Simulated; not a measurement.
Worked calculation: sublimation growth of silicon carbide: vapour species, transport through an inert gas, growth rate and heat balance. Computed by a small Python program that keeps every step. Command: `OMP_NUM_THREADS=1 python calculate.py 3120115 3120116 out.jsonl pvt walk`. One thread of a shared host (Intel(R) Xeon(R) Processor @ 2.30GHz), about 0.01 s of CPU time with the checks. Intermediate numbers are printed to about 5 digits and carried at full precision; extremes and crossings named in words are read from the listed rows.

One-dimensional transport from source to seed; both surfaces are in equilibrium with SiC and carbon. Silicon is in excess in the vapour, so the carbon flux sets the growth. Molar volume of SiC 12.47 cm^3/mol; masses 28.09, 68.18 and 52.11 g/mol for Si, Si2C and SiC2.

Inputs (values chosen for the exercise, of the order of those over SiC in contact with graphite):

| quantity | value | unit |
|---|---|---|
| A(Si) | 12.82 | - |
| B(Si) | 27470 | K |
| A(Si2C) | 14.94 | - |
| B(Si2C) | 34250 | K |
| A(SiC2) | 15.07 | - |
| B(SiC2) | 34070 | K |
| seed temperature T | 2250 | K |
| source less seed temperature | 91 | K |
| gap L | 0.84 | cm |
| inert gas pressure p | 9500 | Pa |
| diffusivity at 273 K and 1e5 Pa | 0.16 | cm^2/s |
| temperature exponent of D | 1.68 | - |
| sticking coefficient alpha | 0.29 | - |
| thermal conductivity of the crystal | 0.23 | W/(cm K) |
| heat released per mole of SiC | 579 | kJ/mol |
| boule length | 1.6 | cm |

Constants: k_B = 1.380649e-23 J/K; u = 1.6605390666e-27 kg; N_A = 6.02214076e+23 1/mol.

## Vapour at seed and source

log10(p_i/Pa) = A_i - B_i/T. Si/C = (p_Si + 2 p_Si2C + p_SiC2)/(p_Si2C + 2 p_SiC2); the carbon carried is p_Si2C + 2 p_SiC2.

pressures at the seed (Pa): Si 4.0842, Si2C 0.5221, SiC2 0.8468

pressures at the source (Pa): Si 12.181, Si2C 2.039, SiC2 3.284

Si/C in the vapour at the seed = 2.6968

total at the source = 17.505 Pa

ratio of carbon carried, source over seed = 3.8846

Si is the main species at the seed.

## Transport and growth rate

D = D0 (T_m/273)^n (1e5/p) at the mean temperature T_m. Flux of species i: J_i = (p_source - p_seed)/(R_d + R_i), R_d = k_B T_m L/D, R_i = 2 sqrt(2 pi m_i k_B T_m)/alpha for the two surfaces. Growth rate = (J_Si2C + 2 J_SiC2) V_m/N_A. Excess silicon = (J_Si + 2 J_Si2C + J_SiC2)/(J_Si2C + 2 J_SiC2) - 1.

D = 60.244 cm^2/s

R_d/R_i for SiC2 = 48.813

fluxes (1/(cm^2 s)): Si 1.8052e+16, Si2C 3.3549e+15, SiC2 5.4044e+15

growth rate = 0.010558 mm/h

excess silicon per SiC grown = 1.1298

time for the boule at this rate = 1515.4 h

Diffusion through the gas limits the rate. These fluxes carry 1.1 silicon atoms per SiC beyond what growth needs; they must escape or react with the walls, and the source is left rich in carbon.

## Self-heating of the growth face

The heat of growth q = rate x heat/V_m must flow back through the boule and raises its face by q h/k. With the back of the boule held at T, the face sits at T + x where x = q(T + x, dT - x) h/k; other heat flows are left out.

heat of growth at the first rate = 0.013618 W/cm^2

rise of the face x = 0.094684 K

rate with self-heating = 0.010553 mm/h

loss of rate = 0.049612 %

## Pressure as the throttle

The formulas are those given above.

Against the inert gas pressure:

| p (Pa) | D (cm^2/s) | R_d/R_i for SiC2 | rate (mm/h) |
|---|---|---|---|
| 10 | 5.7232e+04 | 5.1382e-02 | 4.8628e-01 |
| 30 | 1.9077e+04 | 1.5415e-01 | 4.4401e-01 |
| 100 | 5.7232e+03 | 5.1382e-01 | 3.4050e-01 |
| 300 | 1.9077e+03 | 1.5415e+00 | 2.0445e-01 |
| 1000 | 5.7232e+02 | 5.1382e+00 | 8.5275e-02 |
| 3000 | 1.9077e+02 | 1.5415e+01 | 3.1997e-02 |
| 10000 | 5.7232e+01 | 5.1382e+01 | 1.0041e-02 |
| 30000 | 1.9077e+01 | 1.5415e+02 | 3.3915e-03 |
| 80000 | 7.1540e+00 | 4.1106e+02 | 1.2771e-03 |

The exponent d ln(rate)/d ln p is -0.08 between the first rows and -1.00 between the last; R_d equals R_i at p = 190 Pa. At 8e4 Pa the rate is 0.015 of that at 1000 Pa, which is why a high pressure can hold growth back during heat-up. Rows with p below a few times 18 Pa, the vapour pressure of the source, are outside the dilute model.

Checks made by the program: small-dT limit of the rate against the derivative of the pressures (relative difference 7e-06).
